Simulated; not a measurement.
Hydrogen passivation and dissociation of interface defects with a spread of activation energies: one step, computed by a small program. Command: `OMP_NUM_THREADS=1 python calculate.py 3012345 3012346 out.jsonl passivation walk`. One thread of a shared host (Intel(R) Xeon(R) Processor @ 2.30GHz), about 0.01 s of CPU time with the checks.

Active defects P react as P + H2 -> HP + H and HP -> P + H; released atomic hydrogen is removed. All defects start active. Activation energies are normally distributed, independently for the two reactions.

Problem. A five-point average. a = k_f0 [H2] exp(-E_f/k_B T), b = k_d0 exp(-E_d/k_B T); the active share of one kind of site is b/(a + b) + (a/(a + b)) exp(-(a + b) t). Gauss-Hermite nodes for a unit normal variable, z = 0, +/-1.355626, +/-2.856970 with weights 0.533333, 0.222076, 0.011257; E_f + s_f z is varied at the mean E_d.

Inputs (values chosen for the exercise, close to those used for dangling bonds at Si/SiO2):
```
quantity                        value    unit
mean passivation energy E_f      1.56      eV
spread s_f                      0.055      eV
prefactor k_f0                1.7e-08  cm^3/s
mean dissociation energy E_d     2.84      eV
prefactor k_d0                3.1e+13     1/s
dissolved hydrogen [H2]       2.9e+16   cm^-3
anneal temperature T              890       K
anneal time t                      30       s
```

Ambient: hydrogen.

Constants: k_B = 8.617333262e-05 eV/K.

Give: Nodes; active share, five points.

Solution.

Nodes:
```
z            weight  energy (eV)  rate (1/s)  active share
-2.856970  0.011257        1.403       5.609       0.00046
-1.355626  0.222076        1.485       1.911       0.00134
0.000000   0.533333        1.560       0.723       0.00354
1.355626   0.222076        1.635       0.273       0.00955
2.856970   0.011257        1.717       0.093       0.08187
```

active share, five points = 0.005232
